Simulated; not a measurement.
# Photoconductance decay in a wafer: bulk and surface recombination modes, and iron detection by pair splitting, step by step

A worked calculation. Computed by a small Python program that keeps every step. Command: `OMP_NUM_THREADS=1 python calculate.py 3111368 3111369 out.jsonl pcd walk`. One thread of a shared host (Intel(R) Xeon(R) Processor @ 2.30GHz), about 0.01 s of CPU time with the checks. Intermediate numbers are printed to about 6 digits and carried at full precision; extremes and crossings named in words are read from the listed rows.

Both faces of the wafer have the same S; injection is low and all coefficients are constant. x runs from -W/2 to W/2.

Inputs (values chosen for the exercise, modelled on p-type silicon):
```
quantity                                   value         unit
thickness W                                  200   micrometre
diffusivity D                               31.4       cm^2/s
bulk lifetime tau_b without iron             6.9  microsecond
surface recombination velocity S              15         cm/s
absorption coefficient alpha                2500         1/cm
iron density [Fe]                        1.9e+12       1/cm^3
electron cross section of Fe_i           4.3e-15         cm^2
effective electron cross section of FeB  6.7e-16         cm^2
thermal velocity v_th                    1.1e+07         cm/s
boron density N_A                        9.5e+14       1/cm^3
storage temperature T                        310            K
```

Constants: k_B = 8.617333262e-05 eV/K.

## Newton steps for the first mode

h = S W/(2 D). Solve f(b) = b sin b - h cos b = 0 from b = (pi/2) sqrt(h/(h + pi^2/4)), with f'(b) = (1 + h) sin b + b cos b; four steps.

h = 0.00477707

Steps:
```
step          b  residual f(b)
0     0.0690495   -1.63507e-06
1     0.0690614    1.39625e-10
2     0.0690614              0
3     0.0690614              0
4     0.0690614              0
```

## Decay rates of the even modes

Even modes cos(a x) obey b tan b = S W/(2 D) with b = a W/2, odd modes sin(a x) obey -b cot b = S W/(2 D); each decays at the rate 1/tau_b + D a^2.

The first four even modes: b, surface rate and decay time:
```
n      b_n  surface rate D a^2 (1/s)  decay time (microsecond)
0  0.06906               1.49761e+03                   6.82943
1  3.14311               3.10206e+06                   0.30798
2  6.28395               1.23992e+07                   0.07972
3  9.42528               2.78945e+07                   0.03566
```

## Effective lifetime

tau_eff is the decay time of the first mode. The surface time is 1/(D a^2) of that mode; shortcuts for it are W/(2 S), W^2/(pi^2 D) and their sum, whose error is sum/surface time - 1.

tau_eff = 6.82943 microsecond

surface time = 667.729 microsecond

W/(2 S) = 666.667 microsecond

W^2/(pi^2 D) = 1.29072 microsecond

error of the sum = 0.0342665 %

tau_eff/tau_b = 0.989772

The surfaces are slow against diffusion, so W/(2 S) is the larger part. tau_eff is within 1.0 % of tau_b.

## Weights of the modes

Light from one face makes n(x, 0) proportional to exp(-alpha (x + W/2)). Only even modes carry the thickness average: weight c_n = [sin b/b] int n cos(a x) dx / (int cos^2(a x) dx x mean n), with int exp(-alpha (x + W/2)) cos(a x) dx = [alpha cos b (1 - E) + a sin b (1 + E)]/(alpha^2 + a^2), E = exp(-alpha W), and int cos^2 = W/2 + sin(2 b)/(2 a).

weights c_0 to c_5: 0.998592  0.000952  0.000228  0.000094  0.000048  0.000028

## The decay curve

Mean density = sum_n c_n exp(-t/tau_n) over 60 modes; the local decay time is -1/(d ln n/dt).

Decay:
```
t / (W^2/(pi^2 D))  t (microsecond)  mean density/start  local decay time (microsecond)
0.02                        0.02581            0.995929                         6.51092
0.05                        0.06454            0.990091                         6.63752
0.10                        0.12907            0.980570                         6.70915
0.20                        0.25814            0.961972                         6.76274
0.50                        0.64536            0.908667                         6.81080
1.00                        1.29072            0.826641                         6.82691
2.00                        2.58143            0.684275                         6.82938
```

The local decay time goes from 6.51 to 6.83 microsecond against tau_eff = 6.83. Higher modes matter little here.

## Iron from pair splitting

Low-injection rates add: 1/tau = 1/tau_eff + v_th sigma [Fe], with sigma of FeB before and of Fe_i after the pairs are split; [Fe] = C (1/tau_after - 1/tau_before), C = 1/(v_th (sigma_i - sigma_FeB)); a 1 % change needs about [Fe] = 0.01 C/tau_eff. The value for FeB is an effective one that includes re-emission from its level.

lifetime with pairs = 6.23332 microsecond

lifetime after splitting = 4.23200 microsecond

factor C = 2.50438e+13 microsecond/cm^3

drop of the lifetime = 32.1069 %

[Fe] for a 1 % change at this tau_eff = 3.66705e+10 1/cm^3

The other recombination paths cancel in the difference of rates, but they set how large the change is: 32 % is easy to see.

## Pairs form again

Association time tau_a = 5.7e5 (T/N_A) exp(0.66 eV/(k_B T)) s with T in K and N_A in 1/cm^3 (an empirical form); the unpaired share is exp(-t/tau_a).

tau_a = 166.422 min

time until 5 % have paired = 512.181 s

time until 99 % have paired = 12.7734 h

Checks made by the program: Newton steps against bracketing (relative difference below 1e-10); sum of 400 weights (relative difference 3e-10).
